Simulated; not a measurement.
Worked calculation: thermodynamics of metal silicides: hull, first phase, silicon consumed, nucleation and stability against SiO2. Computed by a small Python program that keeps every step. Command: `OMP_NUM_THREADS=1 python calculate.py 3027239 3027240 out.jsonl silphase walk`. One thread of a shared host (Intel(R) Xeon(R) Processor @ 2.30GHz), about 0.01 s of CPU time with the checks. Intermediate numbers are printed to about 6 digits and carried at full precision; extremes and crossings named in words are read from the listed rows.

Entropies of formation of the solids are neglected, so heats stand for free energies. Si fractions: M2Si 0.3333, MSi 0.5000, MSi2 0.6667.

Inputs (values chosen for the exercise, for a model metal):
```
quantity,value,unit
heat of formation of M2Si,-53,kJ/mol atoms
heat of formation of MSi,-57.1,kJ/mol atoms
heat of formation of MSi2,-22.8,kJ/mol atoms
molar volume of M,9.09,cm^3/mol
molar volume of Si,12.06,cm^3/mol
Si fraction x_e at the lowest liquidus,0.36,-
metal thickness t,27,nm
silicon available t_Si,88,nm
dG of SiO2 at 900 K per mole of O2,-750,kJ/mol
dG of the oxide of M at 900 K per mole of O2,71.5,kJ/mol
```

Phases: M2Si, MSi, MSi2.

volumes of the three phases per mole of M (cm^3/mol): [13, 18, 28.5]

resistivities of the three phases (microohm cm): [36, 16, 30]

## Which phases are stable

A phase is stable if it lies below every straight line between a phase on its left and one on its right (M and Si at zero). Distance = its heat less the lowest such line, negative for a stable phase.

distance to the lowest tie line (kJ/mol atoms): M2Si -14.9333, MSi -17.3500, MSi2 15.2667

Unstable against decomposition into neighbours: MSi2.

## First phase

Effective heat of formation: at the interface the mixture has the Si fraction x_e; the limiting element scales the heat, H_eff = H x_e/x if x_e < x, H (1 - x_e)/(1 - x) otherwise. The rule names the most negative as the first phase; its restriction to congruently melting phases is left out here.

H_eff (kJ/mol atoms): M2Si -50.880, MSi -41.112, MSi2 -12.312

most negative H_eff = -50.88 kJ/mol atoms

The rule picks M2Si, ahead of MSi by 9.8 kJ/mol; it is not the phase with the most negative heat itself. The rule is empirical and ignores nucleation barriers.

## Thickness, silicon consumed, volume change, sheet resistance

Per phase M_a Si_b, for ample silicon (not limited to t_Si): silicide thickness = t V/V_M; silicon consumed = t (b/a) V_Si/V_M; net volume change = V/(V_M + (b/a) V_Si) - 1; the top surface lies (silicide thickness - silicon consumed) above the old interface; sheet resistance = resistivity/thickness.

Films:
```
phase,thickness (nm),Si consumed (nm),volume change (%),top above old interface (nm),sheet resistance (ohm)
M2Si,38.6139,17.9109,-14.0212,20.7030,9.32308
MSi,53.4653,35.8218,-14.8936,17.6436,2.99259
MSi2,84.6535,71.6436,-14.1825,13.0099,3.54386
```

silicon consumed by MSi = 35.8218 nm

sheet resistance of MSi = 2.99259 ohm

For a given sheet resistance the silicon consumed goes as resistivity x (b/a)/V: M2Si 1.38, MSi 0.889, MSi2 2.11. It is least for MSi, which matters on shallow junctions and thin silicon. All three reactions shrink the total volume.

## End state on a thin silicon layer

Overall Si fraction x0 = (t_Si/V_Si)/(t_Si/V_Si + t/V_M). In equilibrium the two stable phases that bracket x0 share the atoms by the lever rule.

overall Si fraction x0 = 0.710699

End state: MSi + Si

share of atoms in the Si-richer phase = 0.421398

## Metal on SiO2

Per mole of O2: M + SiO2 -> oxide of M + (1/b) M_a Si_b has dG = G(oxide of M) - G(SiO2) + ((a + b)/b) H for each silicide; without silicide the last term is absent.

dG without silicide = 821.5 kJ/mol O2

dG with silicide (kJ/mol O2): M2Si 662.5, MSi 707.3, MSi2 787.3

lowest dG = 662.5 kJ/mol O2

The metal is stable on SiO2 (a tie line joins them), which helps in self-aligned silicide steps; adhesion to the oxide is then often poor.

## First phase against the interface composition

The formulas are those given above.

H_eff (kJ/mol atoms):
```
x_e,M2Si,MSi,MSi2,first phase
0.10,-15.900,-11.420,-3.420,M2Si
0.20,-31.800,-22.840,-6.840,M2Si
0.30,-47.700,-34.260,-10.260,M2Si
0.36,-50.880,-41.112,-12.312,M2Si
0.42,-46.110,-47.964,-14.364,MSi
0.48,-41.340,-54.816,-16.416,MSi
0.54,-36.570,-52.532,-18.468,MSi
0.60,-31.800,-45.680,-20.520,MSi
0.66,-27.030,-38.828,-22.572,MSi
0.75,-19.875,-28.550,-17.100,MSi
```

Each phase is a triangle with its apex at its own composition. In order of x_e the first phase is M2Si, then MSi. On either side of all three the ranking is that of H/x (Si-poor) or H/(1 - x) (Si-rich).

Checks made by the program: conservation of silicon atoms (relative difference below 1e-10).
